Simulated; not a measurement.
Worked calculation: sublimation growth of silicon carbide: vapour species, transport through an inert gas, growth rate and heat balance. Computed by a small Python program that keeps every step. Command: `OMP_NUM_THREADS=1 python calculate.py 3120611 3120612 out.jsonl pvt walk`. One thread of a shared host (Intel(R) Xeon(R) Processor @ 2.30GHz), about 0.01 s of CPU time with the checks. Intermediate numbers are printed to about 7 digits and carried at full precision; extremes and crossings named in words are read from the listed rows.

One-dimensional transport from source to seed; both surfaces are in equilibrium with SiC and carbon. Silicon is in excess in the vapour, so the carbon flux sets the growth. Molar volume of SiC 12.47 cm^3/mol; masses 28.09, 68.18 and 52.11 g/mol for Si, Si2C and SiC2.

Inputs (values chosen for the exercise, of the order of those over SiC in contact with graphite):
```
quantity                             value      unit
A(Si)                                12.84         -
B(Si)                                27470         K
A(Si2C)                               14.9         -
B(Si2C)                              34210         K
A(SiC2)                              15.15         -
B(SiC2)                              34020         K
seed temperature T                    2560         K
source less seed temperature            61         K
gap L                                  2.7        cm
inert gas pressure p                   620        Pa
diffusivity at 273 K and 1e5 Pa       0.11    cm^2/s
temperature exponent of D             1.83         -
sticking coefficient alpha             0.7         -
thermal conductivity of the crystal   0.27  W/(cm K)
heat released per mole of SiC          565    kJ/mol
boule length                           1.1        cm
```

Constants: k_B = 1.380649e-23 J/K; u = 1.6605390666e-27 kg; N_A = 6.02214076e+23 1/mol.

## Vapour at seed and source

log10(p_i/Pa) = A_i - B_i/T. Si/C = (p_Si + 2 p_Si2C + p_SiC2)/(p_Si2C + 2 p_SiC2); the carbon carried is p_Si2C + 2 p_SiC2.

pressures at the seed (Pa): Si 128.6860, Si2C 34.4127, SiC2 72.6001

pressures at the source (Pa): Si 228.7007, Si2C 70.4255, SiC2 147.9862

Si/C in the vapour at the seed = 1.503853

total at the source = 447.1124 Pa

ratio of carbon carried, source over seed = 2.039930

Si is the main species at the seed. Caution: the vapour is not dilute in the inert gas, so convective (Stefan) flow, left out here, raises the flux.

## Transport and growth rate

D = D0 (T_m/273)^n (1e5/p) at the mean temperature T_m. Flux of species i: J_i = (p_source - p_seed)/(R_d + R_i), R_d = k_B T_m L/D, R_i = 2 sqrt(2 pi m_i k_B T_m)/alpha for the two surfaces. Growth rate = (J_Si2C + 2 J_SiC2) V_m/N_A. Excess silicon = (J_Si + 2 J_Si2C + J_SiC2)/(J_Si2C + 2 J_SiC2) - 1.

D = 1089.721 cm^2/s

R_d/R_i for SiC2 = 22.24205

fluxes (1/(cm^2 s)): Si 1.092557e+18, Si2C 3.865113e+17, SiC2 8.140971e+17

growth rate = 1.501861 mm/h

excess silicon per SiC grown = 0.3300588

time for the boule at this rate = 7.324248 h

Diffusion through the gas limits the rate. These fluxes carry 0.33 silicon atoms per SiC beyond what growth needs; they must escape or react with the walls, and the source is left rich in carbon.

## Self-heating of the growth face

The heat of growth q = rate x heat/V_m must flow back through the boule and raises its face by q h/k. With the back of the boule held at T, the face sits at T + x where x = q(T + x, dT - x) h/k; other heat flows are left out.

heat of growth at the first rate = 1.890206 W/cm^2

rise of the face x = 7.057597 K

rate with self-heating = 1.376412 mm/h

loss of rate = 8.352890 %

## Pressure as the throttle

The formulas are those given above.

Against the inert gas pressure:
```
p (Pa)    D (cm^2/s)  R_d/R_i for SiC2   rate (mm/h)
10      6.756270e+04      3.587428e-01  2.524593e+01
30      2.252090e+04      1.076228e+00  1.662206e+01
100     6.756270e+03      3.587428e+00  7.573506e+00
300     2.252090e+03      1.076228e+01  2.964251e+00
1000    6.756270e+02      3.587428e+01  9.470446e-01
3000    2.252090e+02      1.076228e+02  3.216530e-01
10000   6.756270e+01      3.587428e+02  9.713906e-02
30000   2.252090e+01      1.076228e+03  3.244147e-02
80000   8.445338e+00      2.869942e+03  1.217281e-02
```

The exponent d ln(rate)/d ln p is -0.38 between the first rows and -1.00 between the last; R_d equals R_i at p = 28 Pa. At 8e4 Pa the rate is 0.013 of that at 1000 Pa, which is why a high pressure can hold growth back during heat-up. Rows with p below a few times 450 Pa, the vapour pressure of the source, are outside the dilute model.

Checks made by the program: small-dT limit of the rate against the derivative of the pressures (relative difference 6e-06).
